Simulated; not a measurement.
Photoconductance decay in a wafer: bulk and surface recombination modes, and iron detection by pair splitting. Inputs raised by 2 %, one at a time. Computed by a small Python program. Command: `OMP_NUM_THREADS=1 python calculate.py 3110962 3110963 out.jsonl pcd sens`. One thread of a shared host (Intel(R) Xeon(R) Processor @ 2.30GHz), about 0.03 s of CPU time with the checks.

Both faces of the wafer have the same S; injection is low and all coefficients are constant. x runs from -W/2 to W/2.

Inputs (values chosen for the exercise, modelled on p-type silicon):

| quantity | value | unit |
|---|---|---|
| thickness W | 200 | micrometre |
| diffusivity D | 25.7 | cm^2/s |
| bulk lifetime tau_b without iron | 1100 | microsecond |
| surface recombination velocity S | 2400 | cm/s |
| iron density [Fe] | 2e+10 | 1/cm^3 |
| electron cross section of Fe_i | 3.2e-15 | cm^2 |
| effective electron cross section of FeB | 2.7e-16 | cm^2 |
| thermal velocity v_th | 1.1e+07 | cm/s |

Method:
- Even modes cos(a x) obey b tan b = S W/(2 D) with b = a W/2, odd modes sin(a x) obey -b cot b = S W/(2 D); each decays at the rate 1/tau_b + D a^2.
- tau_eff is the decay time of the first mode. The surface time is 1/(D a^2) of that mode; shortcuts for it are W/(2 S), W^2/(pi^2 D) and their sum, whose error is sum/surface time - 1.
- Low-injection rates add: 1/tau = 1/tau_eff + v_th sigma [Fe], with sigma of FeB before and of Fe_i after the pairs are split; [Fe] = C (1/tau_after - 1/tau_before), C = 1/(v_th (sigma_i - sigma_FeB)); a 1 % change needs about [Fe] = 0.01 C/tau_eff. The value for FeB is an effective one that includes re-emission from its level.

Runs:

| input moved | from | to | tau_eff (microsecond) | surface time (microsecond) | lifetime after splitting (microsecond) | drop of the lifetime (%) |
|---|---|---|---|---|---|---|
| base run | - | - | 5.5013 | 5.5289 | 5.4800 | 0.35324 |
| thickness W (micrometre) | 200 | 204 | 5.6393 | 5.6684 | 5.6170 | 0.36207 |
| diffusivity D (cm^2/s) | 25.7 | 26.214 | 5.4738 | 5.5012 | 5.4528 | 0.35149 |
| bulk lifetime tau_b without iron (microsecond) | 1100 | 1122 | 5.5018 | 5.5289 | 5.4806 | 0.35328 |
| surface recombination velocity S (cm/s) | 2400 | 2448 | 5.4214 | 5.4483 | 5.4008 | 0.34814 |
| iron density [Fe] (1/cm^3) | 2e+10 | 2.04e+10 | 5.5013 | 5.5289 | 5.4796 | 0.36028 |
| electron cross section of Fe_i (cm^2) | 3.2e-15 | 3.264e-15 | 5.5013 | 5.5289 | 5.4796 | 0.36093 |
| effective electron cross section of FeB (cm^2) | 2.7e-16 | 2.754e-16 | 5.5013 | 5.5289 | 5.4800 | 0.35259 |

Exponents ln(y'/y) / ln(x'/x):

| input | tau_eff | surface time | lifetime after splitting | drop of the lifetime |
|---|---|---|---|---|
| thickness W | 1.251 | 1.258 | 1.247 | 1.247 |
| diffusivity D | -0.253 | -0.254 | -0.252 | -0.252 |
| bulk lifetime tau_b without iron | 0.005 | 0.000 | 0.005 | 0.005 |
| surface recombination velocity S | -0.738 | -0.742 | -0.736 | -0.736 |
| iron density [Fe] | 0.000 | 0.000 | -0.004 | 0.996 |
| electron cross section of Fe_i | 0.000 | 0.000 | -0.004 | 1.087 |
| effective electron cross section of FeB | 0.000 | 0.000 | 0.000 | -0.093 |

To which inputs is each result most sensitive?

Among the inputs moved here: tau_eff answers most in size to thickness W (exponent +1.251), next to surface recombination velocity S (-0.738); its exponent is below 0.0005 for iron density [Fe], electron cross section of Fe_i, effective electron cross section of FeB. Its exponent +0.005 in bulk lifetime tau_b without iron: the surfaces set the decay. Surface time answers most in size to thickness W (exponent +1.258), next to surface recombination velocity S (-0.742); its exponent is below 0.0005 for bulk lifetime tau_b without iron, iron density [Fe], electron cross section of Fe_i, effective electron cross section of FeB. lifetime after splitting answers most in size to thickness W (exponent +1.247), next to surface recombination velocity S (-0.736); its exponent is below 0.0005 for effective electron cross section of FeB. drop of the lifetime answers most in size to thickness W (exponent +1.247), next to electron cross section of Fe_i (+1.087).

Extremes, crossings and ranges named in words are read from the listed rows.
